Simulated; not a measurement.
Inside a calculation. Model: interface traps by the conductance method, a continuum of levels.

A small program, about 0.01 s, one thread, Intel Xeon 2.30GHz (shared host): `OMP_NUM_THREADS=1 python calculate.py 2030055 2030056 out.jsonl` Printed values are rounded.

MOS capacitor on an n-type substrate; psi is the band bending, negative in depletion; only majority carriers are counted. The traps exchange electrons with the conduction band; their admittance lies in parallel with Cd, and that pair in series with Cox and Rs. w = 2 pi f.

Inputs (values chosen for the exercise); band and dielectric values close to those of silicon:
```
symbol   value         unit                              meaning
T          300            K                          temperature
eps_r     11.5                             relative permittivity
Nd      4.1e17        cm^-3                        donor density
EOT        4.8           nm           equivalent oxide thickness
ps      -0.161            V                     band bending psi
sn       8e-17         cm^2  capture cross-section for electrons
vth      2.3e7         cm/s                     thermal velocity
Dit     2.4e12  cm^-2 eV^-1               interface trap density
Rs      0.0083     ohm cm^2         series resistance times area
f        92000           Hz                     signal frequency
```

Constants: q = 1.602176634e-19 C, kB = 1.380649e-23 J/K, Vt = kB T/q, eps0 = 8.8541878128e-14 F/cm where lengths are in cm. Results are converted to the units shown.

## Capacitances and time constant

Cox = 3.9 eps0/EOT, LD = sqrt(eps0 eps_r Vt/(q Nd)), u = psi/Vt, Cd = (eps0 eps_r/(sqrt(2) LD)) |exp(u) - 1|/sqrt(exp(u) - u - 1); ns = Nd exp(u); tau = 1/(sn vth ns), Cit = q Dit (Dit per eV).

Cox = 719.403 nF/cm^2
Cd = 496.376 nF/cm^2
ns = 8.09288e14 cm^-3
tau = 6.71551e-7 s
Cit = 384.522 nF/cm^2

## Parallel conductance and capacitance

With x = w tau: Gp/w = Cit ln(1 + x^2)/(2 x), Cp = Cd + Cit arctan(x)/x.

x = 0.388192
Gp/w = 69.5188 nF/cm^2
Cp = 863.161 nF/cm^2

The peak of Gp/w lies at x = 1.98 with the height 0.402 Cit; this frequency gives 0.181 Cit.

## What the bridge reads

Z = Rs + 1/(i w Cox) + 1/(Gp + i w Cp); the bridge reads 1/Z = Gm + i w Cm.

Cm = 392.951 nF/cm^2
Gm/w = 15.0778 nF/cm^2

## Extraction from the readings

Ignoring Rs: Gp/w = w Cox^2 Gm/[Gm^2 + w^2 (Cox - Cm)^2].

extracted Gp/w = 73.0666 nF/cm^2

The uncorrected series resistance makes this 5.1 % above the true Gp/w.

Timing: the run behind this took under 0.01 s of wall time on one thread of Intel Xeon at 2.3 GHz. The machine was shared with other jobs, which can slow a run.
